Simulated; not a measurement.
# p-channel MOS with a buried SiGe layer: buried and surface channels, step by step

A small program, `OMP_NUM_THREADS=1 python calculate.py 2042055 2042056 out.jsonl`; Intel Xeon 2.30GHz, shared host, one thread, about 0.03 s. Printed values are rounded.

Gate, insulator, undoped silicon cap (tc), undoped SiGe layer (tw), n-type body with full ionisation. One permittivity for all semiconductor layers. u is the upward band bending at the top of the SiGe layer, where the buried holes p2 sit as a sheet; the surface holes p1 sit at the insulator. Each sheet is one two-dimensional band: p = D Vt ln(1 + exp(eta)), D = m m0 q/(pi hbar^2). E0 = Eg - Vt ln(Nc/Nd) is the height of the Fermi level above the valence edge in the neutral body. Cox = eps0 eox/tox.

Values chosen for this exercise; band and dielectric values close to those of silicon:
- T = 200 K (temperature)
- Eg = 1.11 eV (band gap)
- eps_r = 11.5 (relative permittivity)
- Nc = 1.52e19 cm^-3 (conduction-band density of states at T)
- eox = 7.51 (relative permittivity of the gate insulator (close to silicon nitride))
- tox = 8.7 nm (insulator thickness)
- Nd = 7.9e17 cm^-3 (donor density of the body below the channel)
- Vfb = 0.09 V (flat-band voltage)
- x = 0.5 (germanium fraction of the buried layer)
- kv = 0.83 eV (valence-band offset per unit of x)
- tc = 4.7 nm (silicon cap thickness)
- tw = 11.5 nm (thickness of the SiGe layer)
- m1 = 0.5 m0 (density-of-states mass of holes at the surface)
- m2 = 0.25 m0 (density-of-states mass of holes in the SiGe)
- u1 = 80 cm^2/(V s) (hole mobility at the surface)
- u2 = 140 cm^2/(V s) (hole mobility in the SiGe)
- Eq = 0.05 eV (quantisation energy, taken equal in both channels)
- Vg = -1.76 V (gate voltage)

Constants: q = 1.602176634e-19 C, kB = 1.380649e-23 J/K, hbar = 1.054571817e-34 J s, m0 = 9.1093837015e-31 kg, Vt = kB T/q, eps0 = 8.8541878128e-14 F/cm where lengths are in cm. Results are converted to the units shown.

Range of the model: Fixed quantisation energies and sheet charges are rough: real levels rise with the field, and thin caps let the two channels merge.

## Starting value

u = 0.74 V.

u at the start = 0.74 V

## Iteration 1: new u

Depletion below the SiGe: u - Vt = q Nd W^2/(2 eps0 eps_r) + q Nd W tw/(eps0 eps_r); N_dep = Nd W; eta2 = (u + kv x - Eq - E0)/Vt; us = u + q (N_dep + p2) tc/(eps0 eps_r); eta1 = (us - Eq - E0)/Vt; Vg = Vfb - us - q (N_dep + p1 + p2)/Cox. Newton step u(new) = u - (Vg(u) - Vg)/s, s = dVg/du by central differences over 1e-6 V.

W = 24.4880 nm
N_dep = 1.93455e12 cm^-2
p2 = 4.92095e12 cm^-2
us = 1.24699 V
p1 = 2.88152e13 cm^-2
Vg(u) = -8.63443 V
s = -394.755
u after iteration 1 = 0.722586 V

## Iteration 2: new u

As before.

W = 24.0966 nm
N_dep = 1.90363e12 cm^-2
p2 = 3.29575e12 cm^-2
us = 1.10710 V
p1 = 2.29860e12 cm^-2
Vg(u) = -2.58886 V
s = -183.782
u after iteration 2 = 0.718076 V

## Course of the iteration

Stop when the step is below 1e-10 V, or after 40 iterations.

Course of the iteration:

| iteration | u before the step (V) | step (V) |
|---|---|---|
| 1 | 0.74 | -0.0174 |
| 2 | 0.722586 | -4.51e-3 |
| 3 | 0.718076 | -5.23e-3 |
| 4 | 0.712842 | -4.04e-3 |
| 5 | 0.708797 | -5.03e-4 |
| 6 | 0.708294 | -3.75e-6 |
| 7 | 0.708290 | -1.96e-10 |
| 8 | 0.708290 | 0 |

Converged in 8 iterations.

## Hole sheets and mean mobility

converged u = 0.708290 V

Depletion below the SiGe: u - Vt = q Nd W^2/(2 eps0 eps_r) + q Nd W tw/(eps0 eps_r); N_dep = Nd W; eta2 = (u + kv x - Eq - E0)/Vt; us = u + q (N_dep + p2) tc/(eps0 eps_r); eta1 = (us - Eq - E0)/Vt; Vg = Vfb - us - q (N_dep + p1 + p2)/Cox. Share p2/(p1 + p2); mean mobility (u1 p1 + u2 p2)/(p1 + p2); field in the cap q (N_dep + p2)/(eps0 eps_r).

p2 = 2.14154e12 cm^-2
p1 = 8.87156e9 cm^-2
share in the SiGe = 99.5874 %
mean mobility = 139.752 cm^2/(V s)
field in the cap = 0.632469 MV/cm
drop across the cap = 0.297260 V

The drop across the cap is 0.716 of the offset kv x = 0.415 eV, so the surface is the shallower well for holes.
